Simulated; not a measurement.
Inside a calculation. Model: electron mobility of a polar semiconductor by Rode's iterative solution of the Boltzmann equation. Computed by a small Python program that keeps every step. Command: `OMP_NUM_THREADS=1 python calculate.py 3001420 3001421 out.jsonl rode walk`. One thread of a shared host (Intel(R) Xeon(R) Processor @ 2.30GHz), about 0.01 s of CPU time with the checks. Intermediate numbers are printed to about 7 digits and carried at full precision; extremes and crossings named in words are read from the listed rows.

The distribution is f(E) + e F l(E) (-df/dE) cos(theta) for a weak field F, theta counted from the force; l(E) is a mean free path. Elastic processes enter by their momentum rate, polar optical phonons by out- and in-scattering terms. One valley only: where upper valleys lie close, measured mobilities are lower. The density n is prescribed, even where a narrow-gap material would have more intrinsic carriers.

Inputs (values chosen for the exercise, modelled on 4H-SiC): effective mass m = 0.351 m_0; static permittivity eps_s = 9.7; high-frequency permittivity eps_inf = 6.5; density rho = 3210 kg/m^3; sound velocity v_l = 13400 m/s; acoustic deformation potential D_A = 11 eV; optical phonon energy hbar w = 119 meV; piezoelectric coupling K = 0.016; electron density n = 8.2e+17 1/cm^3; compensation ratio C = 0; temperature T = 250 K; grid points per phonon energy s = 8; iteration cap = 200.

Band: parabolic. Elastic processes: acoustic, piezoelectric, impurity.

Constants: k_B = 8.617333262e-05 eV/K; m_0 = 9.1093837015e-31 kg; e = 1.602176634e-19 C; hbar = 1.054571817e-34 J s; eps_0 = 8.8541878128e-12 F/m; k_B = 1.380649e-23 J/K; hbar = 6.582119569e-16 eV s.

## Fermi level and screening

Parabolic band: E = hbar^2 k^2/(2 m), speed v = hbar k/m, states per spin, volume and energy g(E) = m k/(2 pi^2 hbar^2). Masses are multiplied by m_0 and all formulas are in SI units. The reduced Fermi level eta = E_F/(k_B T) solves n = 2 Z int g f dE with f = 1/(1 + exp(x - eta)) (Z = 1 unless valleys are given); screening length L_s = sqrt(eps_s eps_0 k_B T/(e^2 dn/deta)), dn/deta = 2 Z int g f (1 - f) dE. Integrals over x = E/(k_B T) use 160 Gauss-Legendre points in u = sqrt(x) from 0 to sqrt(max(eta, 0) + 32). N_I = n (1 + C)/(1 - C).

reduced Fermi level eta = -1.504327

screening length L_s = 3.886655 nm

ionised impurity density N_I = 8.20e+17 1/cm^3

## Rates on one ladder of the grid

Phonon occupation N_q = 1/(exp(hbar w/(k_B T)) - 1). Acoustic deformation potential (elastic, equipartition, absorption and emission together): 1/tau = 2 pi k_B T D_A^2 g(E)/(hbar rho v_l^2). Piezoelectric (elastic, unscreened, momentum relaxation): 1/tau = e^2 K^2 k_B T m (1 + 2 alpha E)/(2 pi eps_s eps_0 hbar^3 k), with alpha = 0 for a parabolic band. Singly charged impurities, momentum relaxation: 1/tau = N_I e^4 m (1 + 2 alpha E) Phi/(8 pi (eps_s eps_0)^2 hbar^3 k^3), with alpha = 0 for a parabolic band. Brooks-Herring: Phi = ln(1 + b) - b/(1 + b), b = 4 k^2 L_s^2. Polar optical, unscreened: W = e^2 w (1/eps_inf - 1/eps_s) m (1 + 2 alpha E') ln|(k + k')/(k - k')| / (4 pi eps_0 hbar^2 k), times N_q for absorption (E' = E + hbar w) and N_q + 1 for emission (E' = E - hbar w > 0), with alpha = 0 for a parabolic band; mean cosine of the angle <cos> = (k^2 + k'^2)/(2 k k') - 1/ln|(k + k')/(k - k')|. Energy grid E_j = (j + 1/2) hbar w/s, j = 0, 1, ..., up to (max(eta, 0) + 18) k_B T, so that E_j +/- hbar w are grid points; l = 0 beyond the grid; integrals are sums times the spacing. With f' = f(E'): out-scattering S_o = sum over absorption and emission of W (1 - f')/(1 - f); nu = sum of elastic rates; the in-scattering weights are c+ = W_abs <cos> (1 - f')/(1 - f) for E' = E + hbar w and c- likewise for emission.

Points j = s/2, s/2 + s, ... (the first seven rungs, or as many as the grid holds), rates in 1e12/s:
```
E (meV)    v (m/s)        nu       S_o         c+        c-
66.9375   259004.2  5.664094   0.43477  0.1791193   0.00000
185.9375  431673.7  3.418058  64.48056  0.2160760  26.40423
304.9375  552812.1  3.411884  76.74656  0.2230162  42.27510
```

Points one phonon energy apart are coupled only to each other, so the grid falls into s independent ladders.

## The first two iterations on one ladder of the grid

Iteration: l_new(E) = [v(E) + c+ l(E + hbar w) + c- l(E - hbar w)]/(nu + S_o), from l = 0.

l after iteration 1 (nm): [42.46761, 6.35762, 6.89649]

l after iteration 2 (all rungs but the last shown) (nm): [42.65433, 22.89426]

In-scattering lengthens l on the lowest rung by 0.4 % and on the second by 260.1 % in this step.

## The whole iteration

mu = e sum g v l f (1 - f) / (3 k_B T sum g f) over the grid; stop when mu changes by less than 1e-8 of itself.

Course of the iteration:
```
iteration  mu (cm^2/(V s))  relative change
1                 584.2080     1.000000e+00
2                 589.9718     9.769554e-03
3                 595.9572     1.004339e-02
4                 596.0204     1.060190e-04
5                 596.1097     1.498063e-04
6                 596.1106     1.455492e-06
7                 596.1121     2.487282e-06
8                 596.1121     2.287812e-08
9                 596.1121     4.428508e-08
10                596.1121     3.940604e-10
```

mobility mu = 596.1121 cm^2/(V s)

iterations = 10

Converged in 10 iterations; mu rises at every step, from 584.2 to 596.1, since each step returns more of the forward-scattered current.

## Approximations against the iterative solution

Self-energy RTA: l = v/(nu + S_o), the first iteration. Momentum RTA: l = v/(nu + S_o - c+ v(E + hbar w)/v - c- v(E - hbar w)/v), listed only where the denominator is positive on the whole grid. The polar-only value solves the same system with nu = 0; the elastic value takes l = v/nu.

Mobilities:
```
method                              mu (cm^2/(V s))  deviation (%)
iterative solution                           596.11          0.000
self-energy RTA                              584.21         -1.997
momentum RTA                                 611.77          2.626
polar phonons alone, exact                 11954.25       1905.370
elastic processes alone                      688.84         15.555
Matthiessen's rule on the last two           651.31          9.259
```

self-energy RTA mobility = 584.2080 cm^2/(V s)

polar-phonon mobility = 11954.25 cm^2/(V s)

elastic mobility = 688.8370 cm^2/(V s)

error of the self-energy RTA = -1.996952 %

The self-energy RTA is 2.0 % low: it counts every polar event as a full loss of current, a small error here because elastic scattering dominates. Here hbar w/k_B T = 5.52. Matthiessen's rule is 9.3 % high. The momentum RTA deviates by +2.6 %.

Checks made by the program: iterated mobility against a direct solution of the banded linear system (relative difference 8e-10).
